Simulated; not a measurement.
## Repeaters on a long line

k repeaters of size h (resistance R0/h, input and output capacitance h C0 each) cut the line into k parts: t = k [0.69 (R0/h)(c Lr/k + 2 h C0) + 0.38 r c (Lr/k)^2 + 0.69 r (Lr/k) h C0]. The best size is h = sqrt(R0 c/(r C0)) for any k. Switched capacitance c Lr + 2 k h C0.

Parameters, values chosen for the exercise: resistance of a unit repeater R0 = 9800 ohm; input capacitance of a unit repeater C0 = 0.031 fF; length of the long line Lr = 480 um.

r = 851.464 ohm/um
c = 0.156855 fF/um

The same in every row: best h = 7.631.

Result of one run:
```
t at best h (ps)  t at h/2 (ps)  capacitance at best h (fF)  capacitance at h/2 (fF)
279.4                     312.7                       134.4                    104.9
```

Which number of repeaters k gave this result: 84, 125, 167 or 501?

k = 125.

The whole series:
```
k    t at best h (ps)  t at h/2 (ps)  capacitance at best h (fF)  capacitance at h/2 (fF)
1             1.183e4        1.186e4                       75.76                    75.53
25              611.6          645.0                       87.12                    81.20
50              388.3          421.6                       98.95                    87.12
84              307.8          341.2                       115.0                    95.16
125             279.4          312.7                       134.4                    104.9
167             273.5          306.8                       154.3                    114.8
234             281.5          314.9                       186.0                    130.6
334             308.5          341.8                       233.3                    154.3
501             366.8          400.2                       312.3                    193.8
```

The delay goes from 11800 through a minimum of 273 (at k = 167 among the rows listed) to 367 ps; the continuous optimum is k = Lr sqrt(0.38 r c/(1.38 R0 C0)) = 167. At the best row, halving their size costs 12.2 % in delay and saves 25.6 % of the switched capacitance.

A small program, about 0.01 s, one thread, Intel Xeon 2.30GHz (shared host): `OMP_NUM_THREADS=1 python calculate.py 2100149 2100150 out.jsonl`
